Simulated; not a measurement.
# Gas equilibrium in the Si-H-Cl system over solid silicon: deposition, etching and selectivity, step by step

A worked calculation. Computed by a small Python program that keeps every step. Command: `OMP_NUM_THREADS=1 python calculate.py 3024527 3024528 out.jsonl sicl walk`. One thread of a shared host (Intel(R) Xeon(R) Processor @ 2.30GHz), about 0.1 s of CPU time with the checks. Intermediate numbers are printed to about 5 digits and carried at full precision; extremes and crossings named in words are read from the listed rows.

Ideal gas over pure silicon; species H2, HCl, SiCl4, SiHCl3, SiH2Cl2, SiCl2; Cl2 and SiH4 are negligible. Pressures in bar.

Inputs (values chosen for the exercise, modelled on the Si-H-Cl system):
```
quantity,value,unit
temperature T,1030,K
pressure p,0.03,bar
source per H2 in the feed y_s,0.0013,-
HCl per H2 in the feed y_h,0.0079,-
start: log10 p(HCl)/bar,-2,-
largest number of steps,60,-
```

Silicon source: SiHCl3.

dH of formation from Si, H2, Cl2 (kJ/mol): HCl -94.46, SiCl4 -657.9, SiHCl3 -497.2, SiH2Cl2 -326.4, SiCl2 -171

dS of formation (J/(mol K)): HCl 6.11, SiCl4 -126, SiHCl3 -103, SiH2Cl2 -90.1, SiCl2 36.6

Constants: R = 8.314462618 J/(mol K).

## Equilibrium constants

K_i = exp[-(dH_i - T dS_i)/(R T)]. Eliminating Cl2 with HCl, a species SiH_a Cl_c has p = K_i K_HCl^(-c) p(HCl)^c p(H2)^((a - c)/2) =: Q_i p(HCl)^c p(H2)^((a - c)/2).

log10 K_i: HCl 5.109, SiCl4 26.782, SiHCl3 19.834, SiH2Cl2 11.846, SiCl2 10.584

log10 Q_i: SiCl4 6.3444, SiHCl3 4.5058, SiH2Cl2 1.6274, SiCl2 0.3647

## Ratios in the feed

Per H2: Cl = 3 y_s + y_h, H = 2 + 1 y_s + y_h, Si = y_s. Cl/H is conserved; Si/Cl is not.

Cl/H = 0.0058730

Si/Cl in the feed = 0.11017

## Solving for the gas

Two unknowns: for a trial p(HCl), p(H2) follows from the sum of pressures = p; the residual is r = log10[(sum c p)/(2 p(H2) + sum a p)] - log10(Cl/H), the sums running over all species with c chlorine and a hydrogen atoms, HCl included. Newton steps in log10 p(HCl) with a backward difference of 1e-6; where no p(H2) fits (a dash) the trial is lowered by 0.5 and later steps stay below it, by halving; the larger root for p(H2) is taken; stop at |r| < 1e-10.

Iteration:
```
step,log10 p(HCl),p(H2) (bar),residual r
1,-2.0000,-,-
2,-2.5000,-,-
3,-3.0000,0.023488,1.8676e+00
4,-3.2477,0.028926,8.2891e-01
5,-3.5148,0.029630,1.6232e-01
6,-3.5982,0.029713,1.1518e-02
7,-3.6050,0.029718,6.5744e-05
8,-3.6051,0.029718,2.1049e-09
9,-3.6051,0.029718,0
```

partial pressures (bar): H2 0.029718, HCl 2.4828e-04, SiCl4 9.5091e-06, SiHCl3 1.6503e-05, SiH2Cl2 2.6136e-06, SiCl2 4.8033e-06

converged (1 yes, 0 no) = 1

The main silicon carrier is SiHCl3, with 49 % of the gaseous silicon.

## Deposition or etching

(Si/Cl) in equilibrium = sum of silicon species/(sum c p). Yield = 1 - (Si/Cl)eq/(Si/Cl)feed: positive for deposition, negative for etching. The feed is at the boundary when y_s/(Cl per H2) equals the equilibrium ratio.

Si/Cl in equilibrium = 0.095333

equilibrium yield = 0.13467

share of chlorine as HCl = 0.70803

Up to 13 % of the silicon fed can deposit. A small yield means low supersaturation, which suppresses nucleation on oxide masks and favours selective growth. Caution: at this temperature surface kinetics limit the rate, and the equilibrium yield only bounds the size of the real one.

## Temperature

The formulas are those given above.

Shares of the gaseous silicon, Si/Cl and yield (1 - (Si/Cl)eq/(Si/Cl)feed):
```
T (K),SiCl4,SiHCl3,SiH2Cl2,SiCl2,Si/Cl,yield
900,0.38922,0.54438,0.058597,0.00780,0.21427,-0.94490
1000,0.32691,0.52165,0.073318,0.07811,0.12254,-0.11227
1100,0.14347,0.33386,0.076420,0.44624,0.05217,0.52647
1200,0.02091,0.08323,0.035731,0.86012,0.03641,0.66953
1300,0.00238,0.01576,0.012156,0.96971,0.03725,0.66191
1400,0.00034,0.00346,0.004452,0.99175,0.04048,0.63259
1500,0.00006,0.00092,0.001838,0.99719,0.04395,0.60109
1600,0.00001,0.00029,0.000845,0.99886,0.04730,0.57071
```

Si/Cl in equilibrium is least among these rows at 1200 K (0.0364), where the yield peaks at 0.670. On the cool side the chlorosilanes are stable and hold silicon; on the hot side SiCl2, favoured by entropy, takes it back (0.8 % of the gaseous silicon at 900 K, 99.9 % at 1600 K).

## Source concentration

No added HCl in this table; deposit per H2 = y_s x yield.

At T and p:
```
y_s,Cl/H,Si/Cl,yield,deposit per H2
0.001,0.00150,0.01869,0.94392,0.000944
0.003,0.00449,0.07416,0.77753,0.002333
0.01,0.01493,0.16808,0.49575,0.004957
0.03,0.04433,0.22320,0.33041,0.009912
0.06,0.08738,0.24147,0.27559,0.016535
0.1,0.14286,0.24946,0.25163,0.025163
0.2,0.27273,0.25544,0.23369,0.046739
0.35,0.44681,0.25765,0.22706,0.079472
```

The yield falls from 0.944 to 0.227 as the chlorine content rises, because the chlorides go as higher powers of p(HCl). The deposit per H2 still rises in the last row.

Checks made by the program: sum of pressures and Cl/H (relative difference below 1e-10).
